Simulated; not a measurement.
# Changing the temperature T

Model: Schottky barrier with interface states (Cowley-Sze model), image lowering and contact resistance. Computed by a small Python program. Command: `OMP_NUM_THREADS=1 python calculate.py 3015916 3015917 out.jsonl pinning sweep`. One thread of a shared host (Intel(R) Xeon(R) Processor @ 2.30GHz), about 0.02 s of CPU time with the checks.

An n-type semiconductor under a metal. The barrier lies between the Schottky-Mott limit phi_M - chi and the Bardeen limit E_g - E_n, E_n being the neutrality level of the interface states; the space-charge term of the full Cowley-Sze expression is left out.

Inputs (values chosen for the exercise, with gap, mass and screening modelled on InP):
```
quantity,value,unit
gap E_g,1.38,eV
electron affinity chi,4.34,eV
metal work function phi_M,4.95,eV
neutrality level E_n above the valence band,0.636,eV
interface-state density D,6.4e+12,cm^-2 eV^-1
dipole layer thickness delta,0.22,nm
dipole layer constant eps_i,4,-
dielectric constant eps_s,12.2,-
electron mass m_e,0.0789,m_0
valleys M_c,1,-
donor density N,1.3e+15,cm^-3
reverse bias V_r,3.4,V
```

Pinning factor from: interface states.

Constants: e = 1.602176634e-19 C; eps_0 = 8.8541878128e-12 F/m; k_B = 8.617333262e-05 eV/K; m_0 = 9.1093837015e-31 kg; k_B = 1.380649e-23 J/K; h = 6.62607015e-34 J s; hbar = 1.054571817e-34 J s.

Method:
- S = 1/(1 + e^2 D delta/(eps_i eps_0)); for D per eV, e^2 D is the number e x D in SI units, with 1 cm^-2 = 1e4 m^-2.
- phi_B = S (phi_M - chi) + (1 - S)(E_g - E_n); the hole barrier is E_g - phi_B.
- N_c = 2 M_c (2 pi m_e k_B T/h^2)^(3/2); xi = E_c - E_F solves N = N_c F_1/2(-xi/k_B T) (bisection; full ionisation).
- F_1/2(eta) = (2/sqrt(pi)) int_0^infinity sqrt(x)/(1 + exp(x - eta)) dx, by the trapezoid rule in t = sqrt(x) with step 0.02 up to t = 12 (for eta < -12 by exp(eta) - exp(2 eta)/2^(3/2)).
- V_bi = phi_B - xi; W = sqrt(2 eps_s eps_0 (V_bi + V_r - k_B T/e)/(e N)); field at the metal E_m = e N W/(eps_s eps_0); image lowering sqrt(e E_m/(4 pi eps_s eps_0)).
- A* = 4 pi e m_e M_c k_B^2/h^3 (a simple valley count); J_s = A* T^2 exp(-phi/k_B T).
- J_0 uses phi_B; the reverse current uses phi_B less the image lowering, times 1 - exp(-V_r/k_B T).
- E_00 = (e hbar/2) sqrt(N/(m_e eps_s eps_0)), E_0 = E_00 coth(E_00/k_B T); scaling form of the contact resistivity rho_c = (k_B/(e A* T)) exp(phi_B/E_0), which is the thermionic result when E_00 << k_B T and keeps only the leading exponential of tunnelling when E_00 >> k_B T; image lowering is left out of it.

One run for each value:
```
temperature T (K),J_0 (A/cm^2),contact resistivity rho_c (ohm cm^2),E_00/k_B T
200,1.0126e-10,1.6705e+08,0.039589
250,2.0604e-07,1.0356e+05,0.031671
300,3.5382e-05,7.2661e+02,0.026393
350,1.4651e-03,2.0514e+01,0.022622
400,2.4788e-02,1.3873e+00,0.019795
450,2.3001e-01,1.6832e-01,0.017595
500,1.3977e+00,3.0790e-02,0.015836
```

Over the rows, J_0 (A/cm^2) rises from 1.01e-10 to 1.40 (exponent d ln y / d ln x 34 between the first rows and 17 between the last); contact resistivity rho_c (ohm cm^2) falls from 1.67e8 to 0.0308 (exponent d ln y / d ln x -33 between the first rows and -16 between the last); E_00/k_B T falls from 0.0396 to 0.0158 (exponent d ln y / d ln x about -1.00 throughout). A Richardson plot, ln(J_0/T^2) against 1/(k_B T), has slope -0.6180 eV, minus the barrier.
